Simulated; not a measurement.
Charge stability of a double quantum dot, constant-interaction model with a charge sensor: two steps of the calculation.

Capacitance matrix C = [[C1, -Cm], [-Cm, C2]], C1 = G1 + X1 + Cm + L1, C2 = G2 + X2 + Cm + L2. Gate charges n1 = (G1 V1 + X1 V2)/q, n2 = (X2 V1 + G2 V2)/q. The state (N1, N2) has U = (1/2) d^T E d with d = (N1 - n1, N2 - n2) and E = q^2 C^(-1). Leads at 0 V; no tunnel coupling, spin or level spacing. The sensor reads s1 <N1> + s2 <N2>.

Parameters, values chosen for the exercise: gate 1 to dot 1 G1 = 1.9 aF; gate 2 to dot 2 G2 = 1.4 aF; gate 2 to dot 1 X1 = 0.063 aF; gate 1 to dot 2 X2 = 0.42 aF; between the dots Cm = 3.8 aF; dot 1 to leads and ground L1 = 9.9 aF; dot 2 to leads and ground L2 = 3.7 aF; voltage of gate 1 V1 = 132 mV; voltage of gate 2 V2 = 19.2 mV.

Constants: q = 1.602176634e-19 C. Results are converted to the units shown.

Task 1. Charging energies and lever arms. E = q^2 C^(-1) holds EC1, EC2 on the diagonal and ECm off it; the lever arms are A = C^(-1) [[G1, X1], [X2, G2]] (row: dot, column: gate).

Wanted: C; E; lever arms; gate charges.

Result 1.

C (aF):
```
        1     2
1  15.663  -3.8
2    -3.8  9.32
```

E (meV):
```
       1      2
1  11.35   4.63
2   4.63  19.08
```

lever arms (eV/V):
```
        1       2
1  0.1468  0.0449
2  0.1049  0.1685
```

gate charges: n1 1.573, n2 0.514

ECm is 31.5 % of the geometric mean of EC1 and EC2.

Task 2. Triple points. The states (0,0), (1,0), (0,1) meet where E n = (EC1/2, EC2/2), and (1,1), (1,0), (0,1) where E n = (EC1/2 + ECm, EC2/2 + ECm); the gate voltages follow from n.

E (meV):
```
           1          2
1  11.351970   4.628486
2   4.628486  19.077887
```

Give: gate charges; gate voltages; distance between the points.

Result 2.

gate charges:
```
                    n1      n2
electron point  0.3286  0.4203
hole point      0.6714  0.5797
```

gate voltages (mV):
```
                   V1     V2
electron point  26.38  40.18
hole point      54.96  49.86
```

distance between the points = 30.17 mV

The line between the two points is the (1,0)-(0,1) transition, where an electron moves from dot to dot.

Numbers from a small program (`OMP_NUM_THREADS=1 python calculate.py 2470014 2470015 out.jsonl`; about 0.01 s on one thread of a shared Intel Xeon 2.30GHz).
